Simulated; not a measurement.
Inside a calculation. Model: heavy doping: band filling, gap narrowing, band tails and the effective intrinsic density. Computed by a small Python program that keeps every step. Command: `OMP_NUM_THREADS=1 python calculate.py 3030603 3030604 out.jsonl gapnarrow walk`. One thread of a shared host (Intel(R) Xeon(R) Processor @ 2.30GHz), about 0.02 s of CPU time with the checks. Intermediate numbers are printed to about 5 digits and carried at full precision; extremes and crossings named in words are read from the listed rows.

An n-type crystal above its Mott density, with all dopants ionised: n = N_D - N_A, ionised centres N_I = N_D + N_A. Valleys are taken as spherical with mass m_e.

Inputs (values chosen for the exercise, modelled on AlN):
```
quantity                      value   unit
gap E_g                        6.08     eV
electron mass m_e             0.318    m_0
valleys M_c                       1      -
hole mass m_h                  2.44    m_0
dielectric constant eps        8.46      -
donor density N_D           1.5e+19  cm^-3
compensation ratio N_A/N_D      0.1      -
temperature T                   150      K
```

Conduction band: parabolic.

Constants: a_0 = 0.529177210903 angstrom; Ry = 13.605693123 eV; k_B = 8.617333262e-05 eV/K; hbar^2/(2 m_0) = 3.80998212 eV angstrom^2; e = 1.602176634e-19 C; eps_0 = 8.8541878128e-12 F/m; e^2/(4 pi eps_0) = 14.39964548 eV angstrom.

## Scales

n = N_D (1 - ratio); Ry* = Ry m_e/eps^2, a* = a_0 eps/m_e; r_s = (3/(4 pi n))^(1/3)/a*; k_F = (3 pi^2 n/M_c)^(1/3); Mott density (0.26/a*)^3.

n = 1.35e+19 cm^-3

Ry* = 60.451 meV

a* = 14.078 angstrom

r_s = 1.8506

k_F = 0.073663 1/angstrom

Mott density = 6.2992e+18 cm^-3

## Band filling

n = M_c (1/(2 pi^2)) (m_e/(hbar^2/2m_0))^(3/2) int sqrt(E) f dE, f = 1/(1 + exp((E - E_F)/k_B T)); trapezoid rule in t = sqrt(E/k_B T), step 0.02 up to 12; E_F by bisection from the band edge. At T = 0, E_F = (hbar^2/2m_0) k_F^2/m_e; dn/dE_F uses f (1 - f)/k_B T in place of f.

E_F above the band edge = 62.739 meV

E_F at T = 0 = 65.013 meV

E_F/k_B T = 4.8537

dn/dE_F = 2.9950e+20 cm^-3/eV

## Screening, narrowing and potential fluctuations

Screening: q^2 = (e/(eps eps_0)) dn/dE_F. Exchange lowers the conduction band by (1/pi) k_F e^2/(4 pi eps_0 eps) (T = 0 Hartree-Fock at k_F, taken as a rigid shift). Screening raises the valence band by (q/2) e^2/(4 pi eps_0 eps) (static Coulomb hole). The narrowing is the sum; electron correlation and carrier-ion shifts are left out. Root-mean-square potential of randomly placed ions: V_rms = (e^2/(4 pi eps_0 eps)) sqrt(2 pi N_I/q).

screening length 1/q = 12.494 angstrom

exchange term = 39.910 meV

Coulomb-hole term = 68.116 meV

gap narrowing = 108.03 meV

V_rms = 61.258 meV

V_rms is 0.98 of the larger of E_F and k_B T, so band tails matter. Caution: r_s is above 1.2, where these high-density terms are rough.

## What optics and devices see

Absorption edge of a direct gap, from the valence band at k_F (T = 0 value) to the Fermi level: E_g - narrowing + E_F + (hbar^2/2m_0) k_F^2/m_h, k_F = (3 pi^2 n)^(1/3); the shift is the edge less E_g. n p/n_i^2 = exp(narrowing/k_B T) x (n/N) exp(-E_F/k_B T), N being the limit of n exp(-E_F/k_B T) far below the edge (taken at E_F = -12 k_B T); apparent narrowing = k_B T ln(n p/n_i^2).

shift of the absorption edge = -36.814 meV

absorption edge = 6.0432 eV

apparent narrowing = 72.927 meV

log10(n p/n_i^2) = 2.4502

Degeneracy takes back 35.1 meV of the 108.0 meV of narrowing, and the minority density stays above its ideal value n_i^2/n.

## Filling against narrowing

The compensation ratio is held; the absorption edge is given only for E_F above 2 k_B T.

Against carrier density (energies in meV):
```
n (cm^-3)     E_F  narrowing  apparent narrowing   V_rms  shift of the absorption edge
9.40e+18    48.06      98.61              73.512   53.05                       -43.894
1.40e+19    64.40     109.00              72.712   62.16                       -35.921
2.20e+19    88.45     121.61              67.118   74.70                       -21.432
3.40e+19   119.18     134.92              55.317   89.36                        -0.053
5.40e+19   162.98     150.64              33.227  108.23                        33.683
```

Narrowing grows with exponent 0.24 between the last rows (exchange goes as n^(1/3), the Coulomb hole as n^(1/6) in a degenerate parabolic band) and E_F with 0.68 (2/3 for a parabolic band at T = 0). The apparent narrowing falls over all rows, since E_F grows faster than the narrowing. Where V_rms is above half of E_F, band tails blur the edge by more than small net shifts. The absorption edge turns from a red to a blue shift between 3.4e19 and 5.4e19 cm^-3.

Checks made by the program: E_F at low temperature against the T = 0 value (relative difference 2e-04).
